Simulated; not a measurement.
# Which input was changed?

Model: Ellingham lines: oxide stability, oxygen pressures, gas ratios and reactions at interfaces. Computed by a small Python program. Command: `OMP_NUM_THREADS=1 python calculate.py 3021630 3021631 out.jsonl elling which`. One thread of a shared host (Intel(R) Xeon(R) Processor @ 2.30GHz), about 0.03 s of CPU time with the checks.

dG = dH - T dS with constant dH and dS, pure solids at unit activity unless said otherwise, pressures in bar. The gas reaction is 2 CO + O2 -> 2 CO2. Melting, changes of phase, lower oxides and carbides, which would bend or add lines, are left out.

Inputs (values chosen for the exercise, modelled on Al2O3 (oxide 1) and TiO2 (oxide 2)):
```
quantity                                        value       unit
dH of oxide 1                                   -1109  kJ/mol O2
dS of oxide 1                                    -209  J/(mol K)
dH of oxide 2                                  -941.9  kJ/mol O2
dS of oxide 2                                    -174  J/(mol K)
dH of the gas reaction                           -565  kJ/mol O2
dS of the gas reaction                           -174  J/(mol K)
metal atoms per O2 in oxide 1, n             1.333333          -
activity of metal 1 in an alloy                0.0016          -
temperature T                                    1200          K
gas ratio supplied, reducing over oxidising     15000          -
dH of 2 C + O2 -> 2 CO                           -223  kJ/mol O2
dS of 2 C + O2 -> 2 CO                            175  J/(mol K)
```

Reactions per mole of O2: 4/3 Al + O2 -> oxide 1; Ti + O2 -> oxide 2. Gas buffer: CO/CO2.

Constants: R = 8.314462618 J/(mol K).

Method:
- dG = dH - T dS; metal and oxide coexist at log10 p(O2) = dG/(R T ln 10).
- Metal 2 + oxide 1 -> metal 1 + oxide 2 has dG_x = dG_2 - dG_1 per mole of O2 moved. With metal 1 dissolved at activity a the reaction gains n R T ln a; it is at equilibrium for log10 a* = -dG_x/(n R T ln 10). The lines cross at T_x = (dH_2 - dH_1)/(dS_2 - dS_1).
- log10 p(O2) of the gas = dG_gas/(R T ln 10) - 2 log10(ratio); an oxide is in equilibrium with the ratio log10 r* = (dG_gas - dG_oxide)/(2 R T ln 10).

Question. One of these inputs alone was changed, within the range given: dS of oxide 1 (-418 to -104.5); dH of oxide 2 (-1884 to -470.9); temperature T (600 to 1900); gas ratio supplied, reducing over oxidising (7500 to 3e+04). Which one, and to what value?

Results:
```
run      log10 a*  log10 r* of oxide 1  log10 r* of oxide 2
before  -4.084017             10.92553             8.202855
after   -4.634537             12.12036             9.030666
```

Answer.

Each candidate set to reproduce log10 a*, and what it then gives:
```
candidate                                     range searched  value needed  log10 r* of oxide 1  log10 r* of oxide 2
dS of oxide 1 (J/(mol K))                     -418 to -104.5        -194.9               11.293               8.2029
dH of oxide 2 (kJ/mol O2)                    -1884 to -470.9        -925.0               10.926               7.8358
temperature T (K)                                600 to 1900          1090               12.120               9.0307
gas ratio supplied, reducing over oxidising    7500 to 3e+04     no effect                    -                    -
```

Only temperature T fits every result: it went from 1200 to 1090 K. The next best candidate, dS of oxide 1, misses one result by 9.2 %.

Caution: at 1 bar of CO this gas lies below the carbon line and would drop soot, so the ratio cannot be held.
